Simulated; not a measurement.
Scattering rates of a carrier in a spherical band by Fermi's golden rule: one step, computed by a small program.

For isotropic or elastic processes the rate listed is the momentum relaxation rate; for polar optical scattering the out-scattering rate W and the momentum rate W (1 - (k'/k) <cos>) differ. Transfer to upper valleys is left out, so total rates above their minima (about 0.3 eV in GaAs) are too low.

Question. The band at energy E. Kane band: hbar^2 k^2/(2 m) = E (1 + alpha E), speed v = hbar k/(m (1 + 2 alpha E)), states per spin, volume and energy g(E) = m k (1 + 2 alpha E)/(2 pi^2 hbar^2); overlap factors are set to 1. Masses are multiplied by m_0 and all formulas are in SI units.

Inputs (values chosen for the exercise, modelled on AlN): effective mass m = 0.334 m_0; non-parabolicity alpha = 0.098 1/eV; carrier energy E = 54 meV.

Crystal: polar. Band: Kane. Impurity formula: Conwell-Weisskopf. Further scattering: neutral impurities.

Constants: m_0 = 9.1093837015e-31 kg; e = 1.602176634e-19 C; hbar = 1.054571817e-34 J s.

Give: wave number k; speed v; g(E).

Answer.

wave number k = 0.6899 1/nm

speed v = 2.366e+05 m/s

g(E) = 1.548e+20 1/(eV cm^3)

Non-parabolicity raises g(E) by a factor 1.013 and changes the speed by a factor 0.992 against a parabolic band at the same E.
